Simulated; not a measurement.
## Charge stability of a double quantum dot, constant-interaction model with a charge sensor: from two dots to one

Capacitance matrix C = [[C1, -Cm], [-Cm, C2]], C1 = G1 + X1 + Cm + L1, C2 = G2 + X2 + Cm + L2. Gate charges n1 = (G1 V1 + X1 V2)/q, n2 = (X2 V1 + G2 V2)/q. The state (N1, N2) has U = (1/2) d^T E d with d = (N1 - n1, N2 - n2) and E = q^2 C^(-1). Leads at 0 V; no tunnel coupling, spin or level spacing. The sensor reads s1 <N1> + s2 <N2>.

The states (0,0), (1,0), (0,1) meet where E n = (EC1/2, EC2/2), and (1,1), (1,0), (0,1) where E n = (EC1/2 + ECm, EC2/2 + ECm); the gate voltages follow from n.

Inputs (values chosen for the exercise): gate 1 to dot 1 G1 = 1.8 aF; gate 2 to dot 2 G2 = 1.4 aF; gate 2 to dot 1 X1 = 0.32 aF; gate 1 to dot 2 X2 = 0.14 aF; dot 1 to leads and ground L1 = 4.9 aF; dot 2 to leads and ground L2 = 5.8 aF.

Constants: q = 1.602176634e-19 C. Results are converted to the units shown.

Results:

| Cm (aF) | EC1 (meV) | ECm (meV) | ECm/EC1 | separation of the triple points in n1 + n2 |
|---|---|---|---|---|
| 0.1 | 22.51 | 0.3025 | 0.01344 | 0.02711 |
| 0.24 | 22.09 | 0.6995 | 0.03166 | 0.06269 |
| 0.54 | 21.30 | 1.459 | 0.06853 | 0.1308 |
| 1.2 | 19.90 | 2.796 | 0.1405 | 0.2506 |
| 6.2 | 15.43 | 7.067 | 0.4579 | 0.6334 |
| 14 | 13.54 | 8.881 | 0.6560 | 0.7960 |
| 32 | 12.33 | 10.03 | 0.8134 | 0.8992 |
| 72 | 11.71 | 10.63 | 0.9075 | 0.9525 |

Estimate the missing row, Cm = 2.8 aF.

Computed row:

| Cm (aF) | EC1 (meV) | ECm (meV) | ECm/EC1 | separation of the triple points in n1 + n2 |
|---|---|---|---|---|
| 2.8 | 17.71 | 4.890 | 0.2761 | 0.4383 |

With this row back in the table: ECm/EC1 rises from 0.0134 to 0.907 (it equals Cm/C2), and the separation rises from 0.0271 to 0.953. Zero means a square lattice of independent dots; 1 means parallel lines one electron apart, as for a single large dot. EC1 falls from 22.5 to 11.7 meV.

Numbers from a small program (`OMP_NUM_THREADS=1 python calculate.py 2470006 2470007 out.jsonl`; about 0.01 s on one thread of a shared Intel Xeon 2.30GHz).
